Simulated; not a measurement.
From one set of inputs to another, one input at a time: sublimation growth of silicon carbide: vapour species, transport through an inert gas, growth rate and heat balance. Computed by a small Python program. Command: `OMP_NUM_THREADS=1 python calculate.py 3120916 3120917 out.jsonl pvt ladder`. One thread of a shared host (Intel(R) Xeon(R) Processor @ 2.30GHz), about 0.01 s of CPU time with the checks.

One-dimensional transport from source to seed; both surfaces are in equilibrium with SiC and carbon. Silicon is in excess in the vapour, so the carbon flux sets the growth. Molar volume of SiC 12.47 cm^3/mol; masses 28.09, 68.18 and 52.11 g/mol for Si, Si2C and SiC2.

The inputs printed are set A. Inputs not listed in the table keep their values of set A, so the rows need not describe a real material.

Inputs (values chosen for the exercise, of the order of those over SiC in contact with graphite):

| quantity | value | unit |
|---|---|---|
| A(Si) | 12.81 | - |
| B(Si) | 27460 | K |
| A(Si2C) | 14.94 | - |
| B(Si2C) | 34150 | K |
| A(SiC2) | 15.14 | - |
| B(SiC2) | 34020 | K |
| seed temperature T | 2260 | K |
| source less seed temperature | 78 | K |
| gap L | 5.8 | cm |
| inert gas pressure p | 2000 | Pa |
| diffusivity at 273 K and 1e5 Pa | 0.09 | cm^2/s |
| temperature exponent of D | 1.72 | - |
| sticking coefficient alpha | 1 | - |
| thermal conductivity of the crystal | 0.21 | W/(cm K) |
| heat released per mole of SiC | 565 | kJ/mol |
| boule length | 0.55 | cm |

Constants: k_B = 1.380649e-23 J/K; u = 1.6605390666e-27 kg; N_A = 6.02214076e+23 1/mol.

Method:
- log10(p_i/Pa) = A_i - B_i/T.
- Si/C = (p_Si + 2 p_Si2C + p_SiC2)/(p_Si2C + 2 p_SiC2); the carbon carried is p_Si2C + 2 p_SiC2.
- D = D0 (T_m/273)^n (1e5/p) at the mean temperature T_m. Flux of species i: J_i = (p_source - p_seed)/(R_d + R_i), R_d = k_B T_m L/D, R_i = 2 sqrt(2 pi m_i k_B T_m)/alpha for the two surfaces. Growth rate = (J_Si2C + 2 J_SiC2) V_m/N_A.
- Excess silicon = (J_Si + 2 J_Si2C + J_SiC2)/(J_Si2C + 2 J_SiC2) - 1.
- The heat of growth q = rate x heat/V_m must flow back through the boule and raises its face by q h/k. With the back of the boule held at T, the face sits at T + x where x = q(T + x, dT - x) h/k; other heat flows are left out.

Each row keeps all changes above it:

| input moved | from | to | rate with self-heating (mm/h) | Si/C in the vapour at the seed | R_d/R_i for SiC2 |
|---|---|---|---|---|---|
| set A | - | - | 4.827e-03 | 2.289 | 398.7 |
| inert gas pressure p (Pa) | 2000 | 280 | 3.392e-02 | 2.289 | 55.8 |
| gap L (cm) | 5.8 | 0.63 | 2.703e-01 | 2.289 | 6.1 |
| sticking coefficient alpha | 1 | 0.91 | 2.665e-01 | 2.289 | 5.5 |
| thermal conductivity of the crystal (W/(cm K)) | 0.21 | 0.16 | 2.660e-01 | 2.289 | 5.5 |
| boule length (cm) | 0.55 | 1 | 2.643e-01 | 2.289 | 5.5 |
| seed temperature T (K) | 2260 | 2510 | 4.313e+00 | 1.579 | 4.9 |
| source less seed temperature (K) | 78 | 20 | 8.085e-01 | 1.579 | 4.9 |

Rate with self-heating goes from 0.00483 to 0.809, a factor 167 in all. The largest single move comes from seed temperature T (a factor 16.3), and source less seed temperature works against it (a factor 0.187). Si/C in the vapour at the seed goes from 2.29 to 1.58, a factor 0.690 in all. The largest single move comes from seed temperature T (a factor 0.690). R_d/R_i for SiC2 goes from 399 to 4.93, a factor 0.0124 in all. The largest single move comes from gap L (a factor 0.109). The single moves hold for this order of the switches; the total does not depend on the order.

Caution (rows seed temperature T, source less seed temperature): the vapour is not dilute in the inert gas, so convective (Stefan) flow, left out here, raises the flux. Caution (rows seed temperature T): rates of several mm/h are above those at which good crystals are usually grown; heat removal and polytype stability then limit.

Extremes, crossings and ranges named in words are read from the listed rows.
